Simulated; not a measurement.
# Interface traps by the conductance method, one level: admittance against frequency

MOS capacitor on an n-type substrate; psi is the band bending, negative in depletion; only majority carriers are counted. The traps exchange electrons with the conduction band; their admittance lies in parallel with Cd, and that pair in series with Cox and Rs. w = 2 pi f.

Cox = 3.9 eps0/EOT, LD = sqrt(eps0 eps_r Vt/(q Nd)), u = psi/Vt, Cd = (eps0 eps_r/(sqrt(2) LD)) |exp(u) - 1|/sqrt(exp(u) - u - 1); ns = Nd exp(u); tau = ft/(sn vth ns), Cit = q Nt ft (1 - ft)/Vt. With x = w tau: Gp/w = Cit x/(1 + x^2), Cp = Cd + Cit/(1 + x^2). Z = Rs + 1/(i w Cox) + 1/(Gp + i w Cp); the bridge reads 1/Z = Gm + i w Cm. Ignoring Rs: Gp/w = w Cox^2 Gm/[Gm^2 + w^2 (Cox - Cm)^2].

Values chosen for this exercise; band and dielectric values close to those of 4H silicon carbide:
```
symbol   value      unit                               meaning
T          200         K                           temperature
eps_r      9.8                           relative permittivity
Nd      1.6e16     cm^-3                         donor density
EOT        2.4        nm            equivalent oxide thickness
ps       -0.22         V                      band bending psi
sn       2e-16      cm^2   capture cross-section for electrons
vth      1.6e7      cm/s                      thermal velocity
Nt      6.8e10     cm^-2                  density of the level
Rs           0  ohm cm^2          series resistance times area
ft        0.31            occupation of the level at this bias
```

Constants: q = 1.602176634e-19 C, kB = 1.380649e-23 J/K, Vt = kB T/q, eps0 = 8.8541878128e-14 F/cm where lengths are in cm. Results are converted to the units shown.

Admittance against frequency:
```
f (Hz)         x  Gp/w (nF/cm^2)  Cp (nF/cm^2)  Cm (nF/cm^2)  Gm/w (nF/cm^2)  extracted Gp/w (nF/cm^2)
2.2     0.029272          3.9546        209.16        182.62          3.0145                    3.9546
4.6     0.061205          8.2450        208.77        182.35          6.2877                    8.2450
10       0.13305          17.678        206.92        181.05          13.510                    17.678
22       0.29272          36.456        198.61        175.14          28.135                    36.456
46       0.61205          60.205        172.43        155.77          47.942                    60.205
100       1.3305          64.942        122.87        115.49          55.029                    64.942
220       2.9272          41.365        88.192        84.093          36.698                    41.365
460       6.1205          21.518        77.577        73.883          19.369                    21.518
1000      13.305          10.105        74.820        71.183          9.1306                    10.105
2200      29.272          4.6139        74.219        70.591          4.1723                    4.6139
4600      61.205          2.2086        74.097        70.471          1.9976                    2.2086
```

Gp/w goes from 3.95 through a maximum of 64.9 (at f = 100 Hz among the rows listed) to 2.21 nF/cm^2; the exact peak is 67.6 nF/cm^2 at 75.2 Hz. Cp falls from 209 towards Cd = 74.1 nF/cm^2 as the traps cease to follow. Among the rows the measured Gm/w is largest at 100 Hz.

A small program, about 0.01 s, one thread, Intel Xeon 2.30GHz (shared host): `OMP_NUM_THREADS=1 python calculate.py 2030124 2030125 out.jsonl`
